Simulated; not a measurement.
Worked calculation: six-band Luttinger-Kohn model with strain. Values are carried at full precision from step to step, so a last printed digit may differ when a step is redone from the rounded ones.

Constants: hbar^2/2m0 = 3.80998211 eV angstrom^2.

Inputs chosen for the exercise (near those of InP; the results hold for these values, not for the real material):

| symbol | value | unit | meaning |
|---|---|---|---|
| C11 | 100.2 | GPa |  |
| C12 | 56.3 | GPa |  |
| C44 | 45.7 | GPa |  |
| load | uniaxial [001] |  | kind of stress |
| X | 0.54 | GPa | stress |
| Dso | 0.108 | eV | spin-orbit splitting |
| g1 | 5.09 |  | Luttinger gamma1 |
| g2 | 1.6 |  | gamma2 |
| g3 | 2.1 |  | gamma3 |
| av | 0.6 | eV | valence hydrostatic potential |
| b | -2 | eV | tetragonal shear potential |
| d | -4.98 | eV | trigonal shear potential |
| k | (0.01, 0.019, 0) | 1/angstrom | wave vector |
| kmax | 0.1 | 1/angstrom | end of the path |

## Strain from a uniaxial [001] stress

s11 = (C11 + C12)/((C11 - C12)(C11 + 2 C12)), s12 = -C12/((C11 - C12)(C11 + 2 C12)), s44 = 1/C44; exx = s11 sxx + s12 (syy + szz) and cyclic, exy = s44 sxy/2; tension is positive. A uniaxial stress X along the unit vector n is s_ij = X n_i n_j.

s11, s12, s44 (1/TPa): 16.7524  -6.0266  21.8818

strain tensor:
```
           x          y         z
x  -0.003254   0.000000  0.000000
y   0.000000  -0.003254  0.000000
z   0.000000   0.000000  0.009046
```

The volume changes by +0.254 %; there is no shear in the cubic axes, so d does not enter.

## The terms P, Q, R, S at one k

P = c g1 k^2 - av tr(e); Q = c g2 (kx^2 + ky^2 - 2 kz^2) - (b/2)(exx + eyy - 2 ezz); R = c sqrt3 [-g2 (kx^2 - ky^2) + 2i g3 kx ky] + (sqrt3/2) b (exx - eyy) - i d exy; S = 2 c sqrt3 g3 (kx - i ky) kz - d (exz - i eyz); c = hbar^2/2m0, e the strain tensor (not engineering shear).

Form the four terms.

Terms (eV):

| term | from k | from strain |
|---|---|---|
| P | 0.00894 | -0.00152 |
| Q | 0.00281 | -0.02460 |
| R | 0.00276+0.00527i | 0.00000 |
| S | 0.00000 | 0.00000 |

## The Hamiltonian

Six-band Luttinger-Kohn model in the basis |3/2,3/2>, |3/2,1/2>, |3/2,-1/2>, |3/2,-3/2>, |1/2,1/2>, |1/2,-1/2>, electron energies, zero at the top of the unstrained valence band. H = -[rows: (P+Q, -S, R, 0, -S/r2, r2 R); (-S*, P-Q, 0, R, -r2 Q, r32 S); (R*, 0, P-Q, S, r32 S*, r2 Q); (0, R*, S*, P+Q, -r2 R*, -S*/r2); (-S*/r2, -r2 Q, r32 S, -r2 R, P+Dso, 0); (r2 R*, r32 S*, r2 Q, -S/r2, 0, P+Dso)], r2 = sqrt(2), r32 = sqrt(3/2). Levels are twofold.

Each term is the sum of its two parts.

H(k) (eV), lower triangle (Hermitian):
```
                  3/2,3/2          3/2,1/2  3/2,-1/2        3/2,-3/2  1/2,1/2  1/2,-1/2
3/2,3/2            0.0144
3/2,1/2                 0          -0.0292
3/2,-1/2  -0.0028+0.0053i                0   -0.0292
3/2,-3/2                0  -0.0028+0.0053i         0          0.0144
1/2,1/2                 0          -0.0308         0  0.0039+0.0074i  -0.1154
1/2,-1/2  -0.0039+0.0074i                0    0.0308               0        0   -0.1154
```

## Levels and their make-up

Diagonalise H. The weights add +m and -m and are averaged over each pair; m is taken along z.

levels from the top, each twofold (eV): 0.0165  -0.0212  -0.1256

weights:
```
               top  second  third
|3/2,+-3/2>  0.948   0.050  0.002
|3/2,+-1/2>  0.040   0.869  0.091
|1/2,+-1/2>  0.012   0.081  0.907
```

The top pair is 95 % |3/2,+-3/2>, the second pair is 87 % |3/2,+-1/2> and the third pair is 91 % |1/2,+-1/2>.

## Band edges at k = 0
Diagonalise H at k = 0. The weights add +m and -m (m along z) and are averaged over each pair.

edges from the top (eV): 0.0261  -0.0105  -0.1191

weights at k = 0:
```
               top  second  third
|3/2,+-3/2>  1.000   0.000  0.000
|3/2,+-1/2>  0.000   0.884  0.116
|1/2,+-1/2>  0.000   0.116  0.884
```

The stress splits the top two pairs by 36.6 meV, 1.42 times kT at 300 K (25.85 meV); the third lies 145.2 meV below the top, against Dso = 108 meV without stress.

## The edges in closed form

With R = S = 0: P = -av tr(e), Q = -(b/2)(exx + eyy - 2 ezz), W = sqrt(Dso^2 + 2 Dso Q + 9 Q^2); E(HH) = -P - Q, E(LH) and E(SO) = -P + (Q - Dso +/- W)/2. Without the coupling to the split-off band E(LH) = -P + Q.

P = -0.00152 eV
Q = -0.02460 eV
W = 0.10861 eV

E(HH), E(LH), E(SO) (eV): 0.0261  -0.0105  -0.1191

E(LH) without the coupling = -0.0231 eV

The heavy-hole edge is on top. The coupling raises the light-hole edge by 12.6 meV; to lowest order it is 2 Q^2/Dso = 11.2 meV, with |Q|/Dso = 0.23.

## Polarisation of the edge transitions

In the basis X, Y, Z times spin, H(k = 0) has -Dso/3 + l exx + m (eyy + ezz) on the diagonal (cyclic) and n exy off it, l = av + 2 b, m = av - b, n = sqrt(3) d. Spin-orbit term (Dso/3) L.sigma on X, Y, Z with (L_k)_ij = -i epsilon_kij: <X+|H|Y+> = -i Dso/3, <X+|H|Z-> = Dso/3, <Y+|H|Z-> = -i Dso/3, <Z+|H|X-> = -Dso/3, <Z+|H|Y-> = i Dso/3, <X-|H|Y-> = i Dso/3, and their conjugates; + and - are the spin along z. The strength of a transition to an s-like conduction level for light polarised along the unit vector u is the weight of the orbital ux X + uy Y + uz Z in the valence state, summed over spin and averaged over the pair.

strain block of X, Y, Z (eV), lower triangle:
```
         X        Y         Z
X  0.02612
Y        0  0.02612
Z        0        0  -0.04768
```

Relative strengths:

| polarisation | top | second | third |
|---|---|---|---|
| [100] | 0.500 | 0.337 | 0.163 |
| [010] | 0.500 | 0.337 | 0.163 |
| [001] | 0.000 | 0.326 | 0.674 |
| [110] | 0.500 | 0.337 | 0.163 |
| [1-10] | 0.500 | 0.337 | 0.163 |
| [111] | 0.333 | 0.333 | 0.333 |

The top pair is strongest for light along [100], [010], [110] and [1-10] (0.500) and weakest along [001] (0.000); without strain every direction has 1/3 on average over the fourfold top. For each polarisation the three pairs add up to 1.

## Hole masses at the edges

Curvature at k = 0: m/m0 = -2 c h^2/(E(h u) + E(-h u) - 2 E(0)) with h = 0.0002 1/angstrom along the unit vector u.

Hole masses (m0):

| direction | top | second | third |
|---|---|---|---|
| [110] | 0.149 | 0.195 | 0.289 |
| [1-10] | 0.149 | 0.195 | 0.289 |
| [100] | 0.149 | 0.195 | 0.289 |
| [001] | 0.529 | 0.199 | 0.120 |

Of the directions listed, the top pair is lightest along [110], [1-10] and [100] (0.149) and heaviest along [001] (0.529). These masses hold only for hole energies well below the splitting of 37 meV.

## Bands along [110] and [001]

Six points from 0 to kmax in each direction.

Levels (eV):

| direction | \|k\| (1/angstrom) | top | second | third | top, no stress | second, no stress |
|---|---|---|---|---|---|---|
| [110] | 0.000 | 0.0261 | -0.0105 | -0.1191 | 0.0000 | 0.0000 |
| [110] | 0.020 | 0.0178 | -0.0198 | -0.1247 | -0.0017 | -0.0131 |
| [110] | 0.040 | 0.0070 | -0.0561 | -0.1474 | -0.0065 | -0.0434 |
| [110] | 0.060 | -0.0001 | -0.0996 | -0.2132 | -0.0139 | -0.0714 |
| [110] | 0.080 | -0.0068 | -0.1305 | -0.3385 | -0.0229 | -0.0947 |
| [110] | 0.100 | -0.0141 | -0.1594 | -0.5117 | -0.0329 | -0.1198 |
| [001] | 0.000 | 0.0261 | -0.0105 | -0.1191 | 0.0000 | 0.0000 |
| [001] | 0.020 | 0.0232 | -0.0177 | -0.1322 | -0.0029 | -0.0122 |
| [001] | 0.040 | 0.0146 | -0.0355 | -0.1756 | -0.0115 | -0.0426 |
| [001] | 0.060 | 0.0002 | -0.0577 | -0.2554 | -0.0259 | -0.0759 |
| [001] | 0.080 | -0.0200 | -0.0827 | -0.3731 | -0.0461 | -0.1058 |
| [001] | 0.100 | -0.0459 | -0.1116 | -0.5278 | -0.0720 | -0.1363 |

## Checks

- Levels against the same model in the basis X, Y, Z times spin: they agree to 1e-10 or better.
- Closed-form edges against the diagonalisation: they agree to 1e-10 or better.

A small program; command `OMP_NUM_THREADS=1 python calculate.py 1050485 1050486 out.jsonl`; about 0.04 s on one thread of a shared Intel(R) Xeon(R) Processor @ 2.30GHz.
